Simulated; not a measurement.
# Interface traps by the conductance method, a continuum of levels: two studies

MOS capacitor on an n-type substrate; psi is the band bending, negative in depletion; only majority carriers are counted. The traps exchange electrons with the conduction band; their admittance lies in parallel with Cd, and that pair in series with Cox and Rs. w = 2 pi f.

Parameters, values chosen for the exercise; band and dielectric values close to those of silicon: temperature T = 300 K; relative permittivity eps_r = 11.6; donor density Nd = 1.2e17 cm^-3; equivalent oxide thickness EOT = 11 nm; band bending psi ps = -0.11 V; capture cross-section for electrons sn = 1.1e-16 cm^2; thermal velocity vth = 2.2e7 cm/s; interface trap density Dit = 1e11 cm^-2 eV^-1; series resistance times area Rs = 0 ohm cm^2.

Constants: q = 1.602176634e-19 C, kB = 1.380649e-23 J/K, Vt = kB T/q, eps0 = 8.8541878128e-14 F/cm where lengths are in cm. Results are converted to the units shown.

Each table varies one quantity; the others keep the values above.

## Sensitivity to the trap density

At the peak frequency, f = 1.2991e6 Hz. Cox = 3.9 eps0/EOT, LD = sqrt(eps0 eps_r Vt/(q Nd)), u = psi/Vt, Cd = (eps0 eps_r/(sqrt(2) LD)) |exp(u) - 1|/sqrt(exp(u) - u - 1); ns = Nd exp(u); tau = 1/(sn vth ns), Cit = q Dit (Dit per eV). With x = w tau: Gp/w = Cit ln(1 + x^2)/(2 x), Cp = Cd + Cit arctan(x)/x. Z = Rs + 1/(i w Cox) + 1/(Gp + i w Cp); the bridge reads 1/Z = Gm + i w Cm. Ignoring Rs: Gp/w = w Cox^2 Gm/[Gm^2 + w^2 (Cox - Cm)^2].

Result of one run:
```
Dit (cm^-2 eV^-1)  Cit/Cox  Gp/w (nF/cm^2)  Cm (nF/cm^2)  Gm/w (nF/cm^2)
2.9e12               1.480           187.0         210.0           21.36
```

What becomes of these results when the interface trap density Dit is changed from 2.9e12 to 1.2e10 cm^-2 eV^-1, all else the same?

Result of the changed run:
```
Dit (cm^-2 eV^-1)   Cit/Cox  Gp/w (nF/cm^2)  Cm (nF/cm^2)  Gm/w (nF/cm^2)
1.2e10             0.006125          0.7736         162.8          0.1794
```

The whole series:
```
Dit (cm^-2 eV^-1)   Cit/Cox  Gp/w (nF/cm^2)  Cm (nF/cm^2)  Gm/w (nF/cm^2)
4.7e9              0.002399          0.3030         162.6         0.07039
1.2e10             0.006125          0.7736         162.8          0.1794
2.9e10              0.01480           1.870         163.1          0.4315
7.3e10              0.03726           4.706         164.0           1.073
1.8e11              0.09187           11.60         166.2           2.570
4.6e11               0.2348           29.65         171.8           6.093
1.2e12               0.6125           77.36         185.2           13.13
2.9e12                1.480           187.0         210.0           21.36
```

Gp/w is proportional to Dit, while the reading Gm/w rises from 0.0704 to 21.4 nF/cm^2, as Dit^(1.00) between the first two rows and Dit^(0.55) between the last two.

## Admittance against frequency

Same model as above.

Results:
```
f (Hz)        x  Gp/w (nF/cm^2)  Cp (nF/cm^2)  Cm (nF/cm^2)  Gm/w (nF/cm^2)  extracted Gp/w (nF/cm^2)
14000   0.02134          0.1709         353.0         166.1         0.03787                    0.1709
29000   0.04421          0.3538         353.0         166.1         0.07840                    0.3538
62000   0.09451          0.7538         352.9         166.1          0.1670                    0.7538
1.3e5    0.1982           1.557         352.8         166.1          0.3453                     1.557
2.7e5    0.4116           3.046         352.1         166.0          0.6766                     3.046
1.2e6     1.829           6.435         346.3         164.7           1.454                     6.435
2.5e6     3.811           5.765         342.5         163.8           1.318                     5.765
5.3e6     8.079           4.158         339.8         163.2          0.9588                     4.158
1.1e7     16.77           2.696         338.4         162.9          0.6243                     2.696
2.4e7     36.59           1.577         337.6         162.7          0.3660                     1.577
5e7       76.22          0.9110         337.3         162.6          0.2117                    0.9110
```

Estimate the missing row, f = 5.7e5 Hz.

Computed row:
```
f (Hz)       x  Gp/w (nF/cm^2)  Cp (nF/cm^2)  Cm (nF/cm^2)  Gm/w (nF/cm^2)  extracted Gp/w (nF/cm^2)
5.7e5   0.8689           5.186         350.1         165.5           1.159                     5.186
```

With this row back in the table: Gp/w goes from 0.171 through a maximum of 6.43 (at f = 1.2e6 Hz among the rows listed) to 0.911 nF/cm^2; the exact peak is 6.45 nF/cm^2 at 1.30e6 Hz. Cp falls from 353 towards Cd = 337 nF/cm^2 as the traps cease to follow. Among the rows the measured Gm/w is largest at 1.2e6 Hz.

Computed by a small program: `OMP_NUM_THREADS=1 python calculate.py 2030172 2030173 out.jsonl`, one thread of a shared Intel Xeon 2.30GHz, about 0.02 s for the whole run.
